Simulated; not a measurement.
# Scattering rates of a carrier in a spherical band by Fermi's golden rule, step by step

A worked calculation. Computed by a small Python program that keeps every step. Command: `OMP_NUM_THREADS=1 python calculate.py 3027948 3027949 out.jsonl scatter walk`. One thread of a shared host (Intel(R) Xeon(R) Processor @ 2.30GHz), about 0.01 s of CPU time with the checks. Intermediate numbers are printed to about 5 digits and carried at full precision; extremes and crossings named in words are read from the listed rows.

For isotropic or elastic processes the rate listed is the momentum relaxation rate; for polar optical scattering the out-scattering rate W and the momentum rate W (1 - (k'/k) <cos>) differ. Transfer to upper valleys is left out, so total rates above their minima (about 0.3 eV in GaAs) are too low.

Inputs (values chosen for the exercise, for a model polar semiconductor):
```
quantity                               value    unit
effective mass m                        0.28     m_0
non-parabolicity alpha                  0.18    1/eV
static permittivity eps_s               11.9       -
high-frequency permittivity eps_inf     10.9       -
density rho                             3730  kg/m^3
sound velocity v_l                      3230     m/s
acoustic deformation potential D_A        12      eV
optical phonon energy hbar w              43     meV
piezoelectric coupling K               0.046       -
ionised impurity density N_I         5.6e+15  1/cm^3
temperature T                            300       K
carrier energy E                         130     meV
neutral impurity density N_n         1.5e+17  1/cm^3
```

Crystal: polar. Band: Kane. Impurity formula: Brooks-Herring. Further scattering: neutral impurities.

Constants: m_0 = 9.1093837015e-31 kg; e = 1.602176634e-19 C; hbar = 1.054571817e-34 J s; k_B = 8.617333262e-05 eV/K; eps_0 = 8.8541878128e-12 F/m; k_B = 1.380649e-23 J/K; hbar = 6.582119569e-16 eV s.

## The band at energy E

Kane band: hbar^2 k^2/(2 m) = E (1 + alpha E), speed v = hbar k/(m (1 + 2 alpha E)), states per spin, volume and energy g(E) = m k (1 + 2 alpha E)/(2 pi^2 hbar^2); overlap factors are set to 1. Masses are multiplied by m_0 and all formulas are in SI units.

wave number k = 0.98881 1/nm

speed v = 3.9055e+05 m/s

g(E) = 1.9269e+20 1/(eV cm^3)

Non-parabolicity raises g(E) by a factor 1.059 and changes the speed by a factor 0.966 against a parabolic band at the same E.

## Phonon occupation and screening length

Phonon occupation N_q = 1/(exp(hbar w/(k_B T)) - 1). Debye screening by free carriers of density N_I: L_s = sqrt(eps_s eps_0 k_B T/(e^2 N_I)).

N_q = 0.23382

screening length L_s = 55.099 nm

Above the threshold emission is favoured over absorption by (N_q + 1)/N_q = exp(hbar w/k_B T) = 5.28, apart from the density of final states.

## Acoustic phonons

Acoustic deformation potential (elastic, equipartition, absorption and emission together): 1/tau = 2 pi k_B T D_A^2 g(E)/(hbar rho v_l^2).

acoustic rate = 2.8192e+13 1/s

## Polar optical phonons

Polar optical, unscreened: W = e^2 w (1/eps_inf - 1/eps_s) m (1 + 2 alpha E') ln|(k + k')/(k - k')| / (4 pi eps_0 hbar^2 k), times N_q for absorption (E' = E + hbar w) and N_q + 1 for emission (E' = E - hbar w > 0), with alpha = 0 for a parabolic band; mean cosine of the angle <cos> = (k^2 + k'^2)/(2 k k') - 1/ln|(k + k')/(k - k')|. Momentum rate of a polar process: W (1 - (k'/k) <cos>).

Polar optical processes at E:
```
process                W (1/s)    <cos>  momentum rate (1/s)
optical absorption  1.7503e+12  0.62831           4.7687e+11
optical emission    7.8303e+12  0.58304           4.1097e+12
```

The 1/q^2 coupling favours forward scattering: for absorption <cos> = 0.63 and the momentum rate is 0.27 times W.

## Ionised impurities

Singly charged impurities, momentum relaxation: 1/tau = N_I e^4 m (1 + 2 alpha E) Phi/(8 pi (eps_s eps_0)^2 hbar^3 k^3), with alpha = 0 for a parabolic band. Brooks-Herring: Phi = ln(1 + b) - b/(1 + b), b = 4 k^2 L_s^2.

b = 11873

ionised-impurity rate = 2.6104e+10 1/s

## All rates at E

Piezoelectric (elastic, unscreened, momentum relaxation): 1/tau = e^2 K^2 k_B T m (1 + 2 alpha E)/(2 pi eps_s eps_0 hbar^3 k), with alpha = 0 for a parabolic band. Neutral impurities (Erginsoy): 1/tau = 20 N_n a_B hbar/m, a_B = 4 pi eps_s eps_0 hbar^2/(m e^2). Rates add: 1/tau_m is the sum, and the mean free path is v tau_m.

Momentum relaxation rates:
```
process             rate (1/s)  share (%)
acoustic            2.8192e+13     79.030
optical absorption  4.7687e+11     1.3368
optical emission    4.1097e+12     11.521
piezoelectric       7.8241e+10    0.21934
ionised impurity    2.6104e+10   0.073177
neutral impurity    2.7896e+12     7.8201
```

momentum relaxation time tau_m = 28.033 fs

mean free path = 10.948 nm

The largest rate is acoustic (79 %), then optical emission (12 %). Caution: Erginsoy's formula holds for k a_B below about 0.5 and for dopants that stay neutral, which means low temperature; elsewhere it is only a rough constant rate.

## Rates against energy

The formulas are those given above.

Momentum relaxation rates (1e12/s) and the total time:
```
E (meV)  acoustic  optical absorption  optical emission  piezoelectric  ionised impurity  neutral impurity  tau_m (fs)
4.3         4.851             0.72695            0.0000        0.41623        2.5384e+00            2.7896      88.322
11.0        7.782             0.69869            0.0000        0.26071        7.3818e-01            2.7896      81.504
22.0       11.060             0.65994            0.0000        0.18489        2.9201e-01            2.7896      66.727
39.0       14.838             0.61294            0.0000        0.13950        1.3472e-01            2.7896      54.012
47.0       16.347             0.59466            3.1498        0.12734        1.0458e-01            2.7896      43.267
64.0       19.219             0.56161            4.8411        0.10962        6.8702e-02            2.7896      36.246
95.0       23.736             0.51537            4.6436        0.09070        4.0078e-02            2.7896      31.431
150.0      30.544             0.45915            3.8493        0.07321        2.1464e-02            2.7896      26.499
260.0      42.125             0.39270            2.9387        0.05715        1.0116e-02            2.7896      20.698
430.0      58.035             0.33784            2.3050        0.04625        5.0912e-03            2.7896      15.743
```

The largest rate is acoustic from 4.30 to 430 meV. Crossing hbar w = 43 meV opens emission: tau_m goes from 54.0 to 43.3 fs between the two rows around it. The impurity rate goes between the last rows as E^-1.36; the acoustic rate follows g(E) and grows by a factor 12.0 over the table (10.0 for a parabolic band). At 4.3, 11 meV hbar/tau exceeds E/2, so the golden rule loses its meaning there. Erginsoy's formula holds for k a_B below about 0.5 and for dopants that stay neutral, which means low temperature; elsewhere it is only a rough constant rate.

Checks made by the program: mean cosine against numerical integration over the angle (relative difference below 1e-10); Brooks-Herring rate against the angular integral of the screened Coulomb matrix element (relative difference below 1e-10).
